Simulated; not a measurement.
# Gas equilibrium in the Si-H-Cl system over solid silicon: deposition, etching and selectivity, step by step

A worked calculation. Computed by a small Python program that keeps every step. Command: `OMP_NUM_THREADS=1 python calculate.py 3014066 3014067 out.jsonl sicl walk`. One thread of a shared host (Intel(R) Xeon(R) Processor @ 2.30GHz), about 0.1 s of CPU time with the checks. Intermediate numbers are printed to about 6 digits and carried at full precision; extremes and crossings named in words are read from the listed rows.

Ideal gas over pure silicon; species H2, HCl, SiCl4, SiHCl3, SiH2Cl2, SiCl2; Cl2 and SiH4 are negligible. Pressures in bar.

Inputs (values chosen for the exercise, modelled on the Si-H-Cl system):

| quantity | value | unit |
|---|---|---|
| temperature T | 1170 | K |
| pressure p | 0.03 | bar |
| source per H2 in the feed y_s | 0.034 | - |
| HCl per H2 in the feed y_h | 0.002 | - |
| start: log10 p(HCl)/bar | -1.5 | - |
| largest number of steps | 60 | - |

Silicon source: SiHCl3.

dH of formation from Si, H2, Cl2 (kJ/mol): HCl -94.94, SiCl4 -658.9, SiHCl3 -497.3, SiH2Cl2 -325.3, SiCl2 -170.4

dS of formation (J/(mol K)): HCl 6.04, SiCl4 -124, SiHCl3 -103, SiH2Cl2 -94, SiCl2 35.9

Constants: R = 8.314462618 J/(mol K).

## Equilibrium constants

K_i = exp[-(dH_i - T dS_i)/(R T)]. Eliminating Cl2 with HCl, a species SiH_a Cl_c has p = K_i K_HCl^(-c) p(HCl)^c p(H2)^((a - c)/2) =: Q_i p(HCl)^c p(H2)^((a - c)/2).

log10 K_i: HCl 4.5540, SiCl4 22.9390, SiHCl3 16.8215, SiH2Cl2 9.6128, SiCl2 9.4825

log10 Q_i: SiCl4 4.72303, SiHCl3 3.15945, SiH2Cl2 0.50476, SiCl2 0.37454

## Ratios in the feed

Per H2: Cl = 3 y_s + y_h, H = 2 + 1 y_s + y_h, Si = y_s. Cl/H is conserved; Si/Cl is not.

Cl/H = 0.0510806

Si/Cl in the feed = 0.326923

## Solving for the gas

Two unknowns: for a trial p(HCl), p(H2) follows from the sum of pressures = p; the residual is r = log10[(sum c p)/(2 p(H2) + sum a p)] - log10(Cl/H), the sums running over all species with c chlorine and a hydrogen atoms, HCl included. Newton steps in log10 p(HCl) with a backward difference of 1e-6; where no p(H2) fits (a dash) the trial is lowered by 0.5 and later steps stay below it, by halving; the larger root for p(H2) is taken; stop at |r| < 1e-10.

Iteration:

| step | log10 p(HCl) | p(H2) (bar) | residual r |
|---|---|---|---|
| 1 | -1.50000 | - | - |
| 2 | -2.00000 | - | - |
| 3 | -2.50000 | - | - |
| 4 | -3.00000 | 0.0288007 | -2.78995e-01 |
| 5 | -2.84899 | 0.0279907 | 4.90023e-02 |
| 6 | -2.86817 | 0.0281325 | 1.07278e-03 |
| 7 | -2.86861 | 0.0281356 | 5.36514e-07 |
| 8 | -2.86861 | 0.0281356 | 0 |

partial pressures (bar): H2 0.0281356, HCl 0.00135330, SiCl4 2.23920e-04, SiHCl3 1.27167e-04, SiH2Cl2 5.85535e-06, SiCl2 1.54195e-04

converged (1 yes, 0 no) = 1

The main silicon carrier is SiCl4, with 44 % of the gaseous silicon.

## Deposition or etching

(Si/Cl) in equilibrium = sum of silicon species/(sum c p). Yield = 1 - (Si/Cl)eq/(Si/Cl)feed: positive for deposition, negative for etching. The feed is at the boundary when y_s/(Cl per H2) equals the equilibrium ratio.

Si/Cl in equilibrium = 0.173233

equilibrium yield = 0.470112

share of chlorine as HCl = 0.458656

Up to 47 % of the silicon fed can deposit.

## Temperature

The formulas are those given above.

Shares of the gaseous silicon, Si/Cl and yield (1 - (Si/Cl)eq/(Si/Cl)feed):

| T (K) | SiCl4 | SiHCl3 | SiH2Cl2 | SiCl2 | Si/Cl | yield |
|---|---|---|---|---|---|---|
| 900 | 0.649683 | 0.337766 | 0.0103309 | 0.002220 | 0.256988 | 0.213920 |
| 1000 | 0.641204 | 0.327997 | 0.0113425 | 0.019457 | 0.232373 | 0.289212 |
| 1100 | 0.572200 | 0.301803 | 0.0120573 | 0.113940 | 0.196935 | 0.397611 |
| 1200 | 0.356574 | 0.213461 | 0.0106412 | 0.419324 | 0.165684 | 0.493203 |
| 1300 | 0.105720 | 0.084580 | 0.0061053 | 0.803595 | 0.156384 | 0.521650 |
| 1400 | 0.018877 | 0.022542 | 0.0026015 | 0.955980 | 0.161838 | 0.504965 |
| 1500 | 0.003435 | 0.006093 | 0.0011089 | 0.989363 | 0.170077 | 0.479765 |
| 1600 | 0.000741 | 0.001878 | 0.0005144 | 0.996866 | 0.177996 | 0.455542 |

Si/Cl in equilibrium is least among these rows at 1300 K (0.1564), where the yield peaks at 0.522. On the cool side the chlorosilanes are stable and hold silicon; on the hot side SiCl2, favoured by entropy, takes it back (0.2 % of the gaseous silicon at 900 K, 99.7 % at 1600 K).

## Source concentration

No added HCl in this table; deposit per H2 = y_s x yield.

At T and p:

| y_s | Cl/H | Si/Cl | yield | deposit per H2 |
|---|---|---|---|---|
| 0.001 | 0.001499 | 0.007583 | 0.977251 | 0.0009773 |
| 0.003 | 0.004493 | 0.023866 | 0.928403 | 0.0027852 |
| 0.01 | 0.014925 | 0.081074 | 0.756779 | 0.0075678 |
| 0.03 | 0.044335 | 0.163787 | 0.508638 | 0.0152592 |
| 0.06 | 0.087379 | 0.203300 | 0.390101 | 0.0234060 |
| 0.1 | 0.142857 | 0.223054 | 0.330837 | 0.0330837 |
| 0.2 | 0.272727 | 0.239870 | 0.280389 | 0.0560778 |
| 0.35 | 0.446809 | 0.247617 | 0.257148 | 0.0900019 |

The yield falls from 0.977 to 0.257 as the chlorine content rises, because the chlorides go as higher powers of p(HCl). The deposit per H2 still rises in the last row.

Checks made by the program: sum of pressures and Cl/H (relative difference below 1e-10).
